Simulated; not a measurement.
# Changing the source less seed temperature

Model: sublimation growth of silicon carbide: vapour species, transport through an inert gas, growth rate and heat balance. Computed by a small Python program. Command: `OMP_NUM_THREADS=1 python calculate.py 3120861 3120862 out.jsonl pvt sweep`. One thread of a shared host (Intel(R) Xeon(R) Processor @ 2.30GHz), about 0.01 s of CPU time with the checks.

One-dimensional transport from source to seed; both surfaces are in equilibrium with SiC and carbon. Silicon is in excess in the vapour, so the carbon flux sets the growth. Molar volume of SiC 12.47 cm^3/mol; masses 28.09, 68.18 and 52.11 g/mol for Si, Si2C and SiC2.

Inputs (values chosen for the exercise, of the order of those over SiC in contact with graphite):
```
quantity,value,unit
A(Si),12.82,-
B(Si),27530,K
A(Si2C),14.92,-
B(Si2C),34180,K
A(SiC2),15.14,-
B(SiC2),34060,K
seed temperature T,2300,K
gap L,2.9,cm
inert gas pressure p,16000,Pa
diffusivity at 273 K and 1e5 Pa,0.13,cm^2/s
temperature exponent of D,1.81,-
sticking coefficient alpha,0.3,-
thermal conductivity of the crystal,0.21,W/(cm K)
heat released per mole of SiC,595,kJ/mol
boule length,2.9,cm
```

Constants: k_B = 1.380649e-23 J/K; u = 1.6605390666e-27 kg; N_A = 6.02214076e+23 1/mol.

Method:
- log10(p_i/Pa) = A_i - B_i/T.
- Si/C = (p_Si + 2 p_Si2C + p_SiC2)/(p_Si2C + 2 p_SiC2); the carbon carried is p_Si2C + 2 p_SiC2.
- D = D0 (T_m/273)^n (1e5/p) at the mean temperature T_m. Flux of species i: J_i = (p_source - p_seed)/(R_d + R_i), R_d = k_B T_m L/D, R_i = 2 sqrt(2 pi m_i k_B T_m)/alpha for the two surfaces. Growth rate = (J_Si2C + 2 J_SiC2) V_m/N_A.
- Excess silicon = (J_Si + 2 J_Si2C + J_SiC2)/(J_Si2C + 2 J_SiC2) - 1.
- The heat of growth q = rate x heat/V_m must flow back through the boule and raises its face by q h/k. With the back of the boule held at T, the face sits at T + x where x = q(T + x, dT - x) h/k; other heat flows are left out.

One run for each value:
```
source less seed temperature (K),growth rate (mm/h),rate with self-heating (mm/h),"ratio of carbon carried, source over seed"
5.0,1.2964e-04,1.2958e-04,1.077
8.7,2.3170e-04,2.3160e-04,1.137
15.0,4.1828e-04,4.1809e-04,1.247
27.0,8.2285e-04,8.2247e-04,1.486
47.0,1.6666e-03,1.6659e-03,1.980
82.0,3.8258e-03,3.8240e-03,3.237
140.0,1.0509e-02,1.0504e-02,7.085
250.0,4.8159e-02,4.8143e-02,28.374
```

Over the rows, growth rate (mm/h) rises from 1.30e-4 to 0.0482 (exponent d ln y / d ln x 1.0 between the first rows and 2.6 between the last); rate with self-heating (mm/h) rises from 1.30e-4 to 0.0481 (exponent d ln y / d ln x 1.0 between the first rows and 2.6 between the last); ratio of carbon carried, source over seed rises from 1.08 to 28.4 (exponent d ln y / d ln x 0.099 between the first rows and 2.4 between the last). At the low end the exponent of growth rate is 1.05, close to 1: a small driving force.
